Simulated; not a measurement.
Inside a calculation: virtual-crystal alloy A(1-x)B(x) in sp3s* tight binding. Values are carried at full precision from step to step, so a last printed digit may differ when a step is redone from the rounded ones.

Virtual crystal: a(x) = (1 - x) aA + x aB (Vegard); the six levels are averaged linearly; the seven couplings follow Harrison's rule, V(x) a(x)^2 = (1 - x) V_A aA^2 + x V_B aB^2. No spin-orbit coupling and no disorder. Gaps are measured from the top of the valence band at Gamma; the Delta value is the minimum on (kx,0,0) for kx from 0.5 to 1.

Parameters, chosen for this exercise (A near a published set for AlAs, B for InAs; such sets place X and L only to about 0.5 eV; shifted at random, so the results belong to these values and not to a real crystal):
- aA = 5.665 angstrom (lattice constant of A)
- aB = 6.056 angstrom (of B)
- pA = (-7.525, 0.985, -1.164, 3.588, 7.464, 6.717, -6.675, 1.878, 4.296, 5.096, 5.509, 4.505, 5.011) eV (order Esa, Epa, Esc, Epc, Exa, Exc, Vss, Vxx, Vxy, Vsapc, Vscpa, Vxapc, Vpaxc)
- pB = (-9.504, 0.912, -2.715, 3.728, 7.384, 6.745, -5.615, 1.841, 4.486, 3.036, 5.456, 3.384, 3.91) eV (the same for B)
- x = 0.78 (fraction of B)

## Parameters of the alloy

Form a(x) and the thirteen parameters.

a(x) = 5.9700 angstrom

parameters (eV): Esa -9.0686, Epa 0.9281, Esc -2.3738, Epc 3.6972, Exa 7.4016, Exc 6.7388, Vss -5.8291, Vxx 1.8497, Vxy 4.4517, Vsapc 3.4463, Vscpa 5.4705, Vxapc 3.6086, Vpaxc 4.1310

Against a plain linear average the 1/a^2 rule changes Vss by +19.1 meV and Vxy by +7.5 meV.

## Levels at Gamma

The parameters stand in the order Esa, Epa, Esc, Epc, Exa, Exc, Vss, Vxx, Vxy, Vsapc, Vscpa, Vxapc, Vpaxc. At k = 0 the s levels are the roots of [[Esa, Vss], [Vss, Esc]] and the p levels those of [[Epa, Vxx], [Vxx, Epc]]; the direct gap runs from the lower p root to the lower of the two upper roots.

s roots (eV): -12.4431  1.0007

p roots (eV): 0.0021  4.6231

direct gap = 0.9986 eV

The lowest empty level at Gamma is s-like.

## The Hamiltonian at L

sp3s* tight binding, nearest neighbours only: anion (a) at 0, cation (c) at a/4 (1,1,1), orbitals s, px, py, pz, s* on each; k in units of 2 pi/a. With phases e_j = exp(i (pi/2) k.n_j) for n = (1,1,1), (1,-1,-1), (-1,1,-1), (-1,-1,1): g0 = (e1+e2+e3+e4)/4, g1 = (e1+e2-e3-e4)/4, g2 = (e1-e2+e3-e4)/4, g3 = (e1-e2-e3+e4)/4. The diagonal holds the levels Esa, Epa, Exa (s*) and Esc, Epc, Exc. Anion-cation block: <sa|sc> = Vss g0; <sa|xc> = Vsapc g1; <xa|sc> = -Vscpa g1; <xa|xc> = Vxx g0; <xa|yc> = <ya|xc> = Vxy g3, <xa|zc> = <za|xc> = Vxy g2, <ya|zc> = <za|yc> = Vxy g1; <s*a|xc> = Vxapc g1; <xa|s*c> = -Vpaxc g1; y and z take g2 and g3 in place of g1; s-s* and s*-s* vanish.

k = (1/2,1/2,1/2); parameters in the order Esa, Epa, Esc, Epc, Exa, Exc, Vss, Vxx, Vxy, Vsapc, Vscpa, Vxapc, Vpaxc.

g0, g1, g2, g3: 0.3536-0.3536i  -0.3536+0.3536i  -0.3536+0.3536i  -0.3536+0.3536i

H (eV), lower triangle (Hermitian):
```
                  sa               xa               ya               za              s*a       sc
sa           -9.0686
xa                 0           0.9281
ya                 0                0           0.9281
za                 0                0                0           0.9281
s*a                0                0                0                0           7.4016
sc   -2.0609-2.0609i   1.9341+1.9341i   1.9341+1.9341i   1.9341+1.9341i                0  -2.3738
xc   -1.2185-1.2185i   0.6540+0.6540i  -1.5739-1.5739i  -1.5739-1.5739i  -1.2758-1.2758i        0
yc   -1.2185-1.2185i  -1.5739-1.5739i   0.6540+0.6540i  -1.5739-1.5739i  -1.2758-1.2758i        0
zc   -1.2185-1.2185i  -1.5739-1.5739i  -1.5739-1.5739i   0.6540+0.6540i  -1.2758-1.2758i        0
s*c                0   1.4605+1.4605i   1.4605+1.4605i   1.4605+1.4605i                0        0

         xc      yc      zc     s*c
xc   3.6972
yc        0  3.6972
zc        0       0  3.6972
s*c       0       0       0  6.7388
```

## Levels at L

Diagonalise H; four bands are filled. The top of the valence band is the lower p root at Gamma.

levels (eV): -10.8164  -6.2345  -1.1288  -1.1288  1.6254  3.9740  5.7541  5.7541  8.4492  10.3255

gap from the valence top to L = 1.6232 eV

## The three valleys

The same at Gamma, along Delta and at L.

gaps (eV): Gamma 0.9986, Delta 2.2282, L 1.6232

position of the Delta minimum = 1.000 2 pi/a

In this model the alloy is direct, with its lowest valley at Gamma and the next 625 meV above. The bowing from disorder and bond relaxation, left out here, lowers real gaps, by tenths of an eV in badly matched pairs.

## Checks

- Direct gap from the blocks against the full matrix: both 0.998551.

A small program: `OMP_NUM_THREADS=1 python calculate.py 1452492 1452493 out.jsonl`; about 0.05 s, one thread, shared Intel(R) Xeon(R) Processor @ 2.30GHz.
